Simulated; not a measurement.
# Worked calculation: p-channel MOS with a buried SiGe layer: buried and surface channels

Computed by a small program: `OMP_NUM_THREADS=1 python calculate.py 2042001 2042002 out.jsonl`, one thread of a shared Intel Xeon 2.30GHz, about 0.03 s for the whole run. Printed values are rounded.

Gate, insulator, undoped silicon cap (tc), undoped SiGe layer (tw), n-type body with full ionisation. One permittivity for all semiconductor layers. u is the upward band bending at the top of the SiGe layer, where the buried holes p2 sit as a sheet; the surface holes p1 sit at the insulator. Each sheet is one two-dimensional band: p = D Vt ln(1 + exp(eta)), D = m m0 q/(pi hbar^2). E0 = Eg - Vt ln(Nc/Nd) is the height of the Fermi level above the valence edge in the neutral body. Cox = eps0 eox/tox.

Inputs (values chosen for the exercise); band and dielectric values close to those of silicon: temperature T = 200 K; band gap Eg = 1.11 eV; relative permittivity eps_r = 11.6; conduction-band density of states at T Nc = 1.53e19 cm^-3; relative permittivity of the gate insulator (close to silicon dioxide) eox = 3.9; insulator thickness tox = 3.1 nm; donor density of the body below the channel Nd = 1.3e18 cm^-3; flat-band voltage Vfb = 0.04 V; germanium fraction of the buried layer x = 0.26; valence-band offset per unit of x kv = 0.83 eV; silicon cap thickness tc = 3.3 nm; thickness of the SiGe layer tw = 7.8 nm; density-of-states mass of holes at the surface m1 = 0.53 m0; density-of-states mass of holes in the SiGe m2 = 0.29 m0; hole mobility at the surface u1 = 64 cm^2/(V s); hole mobility in the SiGe u2 = 280 cm^2/(V s); quantisation energy, taken equal in both channels Eq = 0.07 eV; gate voltage Vg = -1.82 V.

Constants: q = 1.602176634e-19 C, kB = 1.380649e-23 J/K, hbar = 1.054571817e-34 J s, m0 = 9.1093837015e-31 kg, Vt = kB T/q, eps0 = 8.8541878128e-14 F/cm where lengths are in cm. Results are converted to the units shown.

Range of the model: Fixed quantisation energies and sheet charges are rough: real levels rise with the field, and thin caps let the two channels merge.

## Starting value

u = 0.94 V.

u at the start = 0.94 V

## Iteration 1: new u

Depletion below the SiGe: u - Vt = q Nd W^2/(2 eps0 eps_r) + q Nd W tw/(eps0 eps_r); N_dep = Nd W; eta2 = (u + kv x - Eq - E0)/Vt; us = u + q (N_dep + p2) tc/(eps0 eps_r); eta1 = (us - Eq - E0)/Vt; Vg = Vfb - us - q (N_dep + p1 + p2)/Cox. Newton step u(new) = u - (Vg(u) - Vg)/s, s = dVg/du by central differences over 1e-6 V.

W = 23.3594 nm
N_dep = 3.03672e12 cm^-2
p2 = 2.83628e12 cm^-2
us = 1.24233 V
p1 = 2.32155e13 cm^-2
Vg(u) = -5.38621 V
s = -201.318
u after iteration 1 = 0.922286 V

## Iteration 2: new u

As before.

W = 23.0778 nm
N_dep = 3.00011e12 cm^-2
p2 = 1.48246e12 cm^-2
us = 1.15304 V
p1 = 4.73873e12 cm^-2
Vg(u) = -2.43937 V
s = -110.297
u after iteration 2 = 0.916670 V

## Course of the iteration

Stop when the step is below 1e-10 V, or after 40 iterations.

Course of the iteration:

| iteration | u before the step (V) | step (V) |
|---|---|---|
| 1 | 0.94 | -0.0177 |
| 2 | 0.922286 | -5.62e-3 |
| 3 | 0.916670 | -2.47e-3 |
| 4 | 0.914196 | -5.12e-4 |
| 5 | 0.913684 | -1.88e-5 |
| 6 | 0.913665 | -2.43e-8 |
| 7 | 0.913665 | -4.04e-14 |

Converged in 7 iterations.

## Hole sheets and mean mobility

converged u = 0.913665 V

Depletion below the SiGe: u - Vt = q Nd W^2/(2 eps0 eps_r) + q Nd W tw/(eps0 eps_r); N_dep = Nd W; eta2 = (u + kv x - Eq - E0)/Vt; us = u + q (N_dep + p2) tc/(eps0 eps_r); eta1 = (us - Eq - E0)/Vt; Vg = Vfb - us - q (N_dep + p1 + p2)/Cox. Share p2/(p1 + p2); mean mobility (u1 p1 + u2 p2)/(p1 + p2); field in the cap q (N_dep + p2)/(eps0 eps_r).

p2 = 1.01632e12 cm^-2
p1 = 1.14985e12 cm^-2
share in the SiGe = 46.9177 %
mean mobility = 165.342 cm^2/(V s)
field in the cap = 0.623735 MV/cm
drop across the cap = 0.205833 V

The drop across the cap is 0.954 of the offset kv x = 0.216 eV, so the surface is the shallower well for holes.
